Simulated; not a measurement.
Schottky barriers and band offsets from neutrality levels, step by step. Values are carried at full precision from step to step, so a last printed digit may differ when a step is redone from the rounded ones.

Pinning factor S = 1/(1 + 0.1 (eps - 1)^2); depth of the neutrality level below vacuum PhiN = chi + Eg - EN. Barrier for electrons phi_n = S (WM - PhiN) + (PhiN - chi), for holes phi_p = Eg - phi_n; effective work function PhiN + S (WM - PhiN).

Constants: e^2/(4 pi eps0) = 14.39964547 eV angstrom.

Inputs chosen for the exercise:

| symbol | value | unit | meaning |
|---|---|---|---|
| Eg1 | 3.38 | eV | gap of material 1, near GaN |
| chi1 | 3.27 | eV | its electron affinity |
| eps1 | 5.27 |  | its optical dielectric constant |
| EN1 | 2.4 | eV | its neutrality level above the valence top |
| WM | 4.7 | eV | work function of a metal |
| Eg2 | 6.87 | eV | gap of material 2, near Al2O3 |
| chi2 | 1.6 | eV | its electron affinity |
| eps2 | 3.01 |  | its optical dielectric constant |
| EN2 | 4.46 | eV | its neutrality level above the valence top |
| dl | 4.8 | angstrom | width of the interface dipole layer |
| ei | 1.5 |  | its dielectric constant |

## Barrier of a metal contact

Compare with the Schottky-Mott value WM - chi (S = 1) and full pinning (S = 0).

S = 0.3542
PhiN = 4.250 eV
phi_n = 1.139 eV
phi_p = 2.241 eV
phi_n for S = 1 and S = 0 (eV): 1.430  0.980

The barrier lies 35 % of the way from the pinned to the Schottky-Mott value.

## Band offsets of two materials

Offset of the conduction edges, dEc = Ec(2) - Ec(1) = (chi1 - PhiN1) - (chi2 - PhiN2) + S (PhiN1 - PhiN2), PhiN = chi + Eg - EN, S = 1/(1 + 0.1 (eps - 1)^2) of the material with the wider gap; dEv = Ev(1) - Ev(2) = Eg2 - Eg1 - dEc.

Compare with the affinity rule (S = 1) and aligned neutrality levels (S = 0).

PhiN1, PhiN2 (eV): 4.250  4.010

S = 0.7122
dEc = 1.601 eV
dEv = 1.889 eV
dEc for S = 1 and S = 0 (eV): 1.670  1.430

As a gate insulator on material 1, material 2 should offer 1 eV at each edge; it does at both (smaller barrier 1.60 eV, for electrons).

## The density of gap states that S implies

S and PhiN are those of material 1, from the metal contact. In the picture of a dipole layer, S = 1/(1 + 4 pi (e^2/4 pi eps0) D dl/ei) with D states per area and energy. The charge in the gap states is D (WM - PhiN) S electrons missing per area, and the dipole step is (1 - S)(WM - PhiN). 1 angstrom^-2 = 1e16 cm^-2.

D = 3.149e+13 1/(cm^2 eV)
electrons missing from the gap states (negative: in excess) = 5.02e+12 cm^-2
dipole step = 0.291 eV

A surface holds about 1e15 atoms per cm^2, so 0.5 % of an electron per atom makes this step.

## Checks

- Offset for S = 1 against the difference of the affinities (eV): both 1.670.

Computed by a small Python program: `OMP_NUM_THREADS=1 python calculate.py 1850602 1850603 out.jsonl` (the numbers bound the seed that draws the inputs); one thread of a shared host (Intel(R) Xeon(R) Processor @ 2.30GHz), about 0.01 s for the whole set of steps.
